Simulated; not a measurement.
# p-channel MOS with a buried SiGe layer: buried and surface channels, step by step

A small program, about 0.02 s, one thread, Intel Xeon 2.30GHz (shared host): `OMP_NUM_THREADS=1 python calculate.py 2042065 2042066 out.jsonl` Printed values are rounded.

Gate, insulator, undoped silicon cap (tc), undoped SiGe layer (tw), n-type body with full ionisation. One permittivity for all semiconductor layers. u is the upward band bending at the top of the SiGe layer, where the buried holes p2 sit as a sheet; the surface holes p1 sit at the insulator. Each sheet is one two-dimensional band: p = D Vt ln(1 + exp(eta)), D = m m0 q/(pi hbar^2). E0 = Eg - Vt ln(Nc/Nd) is the height of the Fermi level above the valence edge in the neutral body. Cox = eps0 eox/tox.

Parameters, values chosen for the exercise; band and dielectric values close to those of silicon: temperature T = 300 K; band gap Eg = 1.1 eV; relative permittivity eps_r = 11.6; conduction-band density of states at T Nc = 2.8e19 cm^-3; relative permittivity of the gate insulator (close to zirconium oxide) eox = 24.4; insulator thickness tox = 10 nm; donor density of the body below the channel Nd = 3.7e16 cm^-3; flat-band voltage Vfb = 0.81 V; germanium fraction of the buried layer x = 0.16; valence-band offset per unit of x kv = 0.82 eV; silicon cap thickness tc = 2.5 nm; thickness of the SiGe layer tw = 5.8 nm; density-of-states mass of holes at the surface m1 = 0.48 m0; density-of-states mass of holes in the SiGe m2 = 0.31 m0; hole mobility at the surface u1 = 58 cm^2/(V s); hole mobility in the SiGe u2 = 130 cm^2/(V s); quantisation energy, taken equal in both channels Eq = 0.06 eV; gate voltage Vg = -0.8 V.

Constants: q = 1.602176634e-19 C, kB = 1.380649e-23 J/K, hbar = 1.054571817e-34 J s, m0 = 9.1093837015e-31 kg, Vt = kB T/q, eps0 = 8.8541878128e-14 F/cm where lengths are in cm. Results are converted to the units shown.

Range of the model: Fixed quantisation energies and sheet charges are rough: real levels rise with the field, and thin caps let the two channels merge.

## Starting value

u = 0.89 V.

u at the start = 0.89 V

## Iteration 1: new u

Depletion below the SiGe: u - Vt = q Nd W^2/(2 eps0 eps_r) + q Nd W tw/(eps0 eps_r); N_dep = Nd W; eta2 = (u + kv x - Eq - E0)/Vt; us = u + q (N_dep + p2) tc/(eps0 eps_r); eta1 = (us - Eq - E0)/Vt; Vg = Vfb - us - q (N_dep + p1 + p2)/Cox. Newton step u(new) = u - (Vg(u) - Vg)/s, s = dVg/du by central differences over 1e-6 V.

W = 167.341 nm
N_dep = 6.19162e11 cm^-2
p2 = 5.05418e12 cm^-2
us = 1.11125 V
p1 = 2.46324e13 cm^-2
Vg(u) = -2.54873 V
s = -85.4083
u after iteration 1 = 0.869525 V

## Iteration 2: new u

As before.

W = 165.280 nm
N_dep = 6.11536e11 cm^-2
p2 = 3.19471e12 cm^-2
us = 1.01796 V
p1 = 7.32711e12 cm^-2
Vg(u) = -1.03362 V
s = -56.4127
u after iteration 2 = 0.865384 V

## Iteration 3: new u

As before.

W = 164.860 nm
N_dep = 6.09982e11 cm^-2
p2 = 2.87524e12 cm^-2
us = 1.00130 V
p1 = 5.01794e12 cm^-2
Vg(u) = -0.821898 V
s = -45.6872
u after iteration 3 = 0.864905 V

## Course of the iteration

Stop when the step is below 1e-10 V, or after 40 iterations.

Course of the iteration:

| iteration | u before the step (V) | step (V) |
|---|---|---|
| 1 | 0.89 | -0.0205 |
| 2 | 0.869525 | -4.14e-3 |
| 3 | 0.865384 | -4.79e-4 |
| 4 | 0.864905 | -6.90e-6 |
| 5 | 0.864898 | -1.43e-9 |
| 6 | 0.864898 | < 1e-14 |

Converged in 6 iterations.

## Hole sheets and mean mobility

converged u = 0.864898 V

Depletion below the SiGe: u - Vt = q Nd W^2/(2 eps0 eps_r) + q Nd W tw/(eps0 eps_r); N_dep = Nd W; eta2 = (u + kv x - Eq - E0)/Vt; us = u + q (N_dep + p2) tc/(eps0 eps_r); eta1 = (us - Eq - E0)/Vt; Vg = Vfb - us - q (N_dep + p1 + p2)/Cox. Share p2/(p1 + p2); mean mobility (u1 p1 + u2 p2)/(p1 + p2); field in the cap q (N_dep + p2)/(eps0 eps_r).

p2 = 2.83909e12 cm^-2
p1 = 4.78464e12 cm^-2
share in the SiGe = 37.2402 %
mean mobility = 84.8129 cm^2/(V s)
field in the cap = 0.538001 MV/cm
drop across the cap = 0.134500 V

The drop across the cap is 1.03 of the offset kv x = 0.131 eV, so the surface is the deeper well for holes.
